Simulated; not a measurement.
A single thermoelectric leg as a cooler, constant properties: one step of the calculation.

One leg between Th and Tc = Th - dT, with R = (l/sg + 2 rc)/A and K = ka A/l. Half of the Joule heat, contacts included, reaches each end.

Question. The two working points. Z = S^2/(R K); the lowest cold side is Tc,min = (sqrt(1 + 2 Z Th) - 1)/Z, so dT,max = Z Tc,min^2/2. Qc = S Tc I - I^2 R/2 - K dT, power W = S dT I + I^2 R, COP = Qc/W. Qc is largest at I_q = S Tc/R, and COP at I_c = S dT/(R (Mz - 1)), Mz = sqrt(1 + Z (Th + Tc)/2), where COP = (Tc/dT)(Mz - Th/Tc)/(Mz + 1).

Values chosen for this exercise: size of the Seebeck coefficient S = 252 uV/K; electrical conductivity sg = 1100 S/cm; thermal conductivity ka = 0.89 W/(m K); leg length l = 2.2 mm; leg area A = 2.5 mm^2; hot-side temperature Th = 350 K; resistivity of each of the two contacts rc = 0 ohm cm^2; temperature difference dT = 48 K.

Give: I_q; Qc at I_q; COP at I_q; I_c; Qc at I_c; COP at I_c.

Answer.

I_q = 9.5130 A
Qc at I_q = 313.44 mW
COP at I_q = 0.37357
I_c = 1.7057 A
Qc at I_c = 69.626 mW
COP at I_c = 1.5858

The best COP is 25.2 % of the Carnot value Tc/dT, and it costs 77.8 % of the largest cooling power.

A small program, about 0.01 s, one thread, Intel Xeon 2.30GHz (shared host): `OMP_NUM_THREADS=1 python calculate.py 2800020 2800021 out.jsonl`

The run behind this took under 0.01 s (wall time) on one thread of Intel Xeon at 2.3 GHz. The machine was shared with other jobs, which can slow a run.
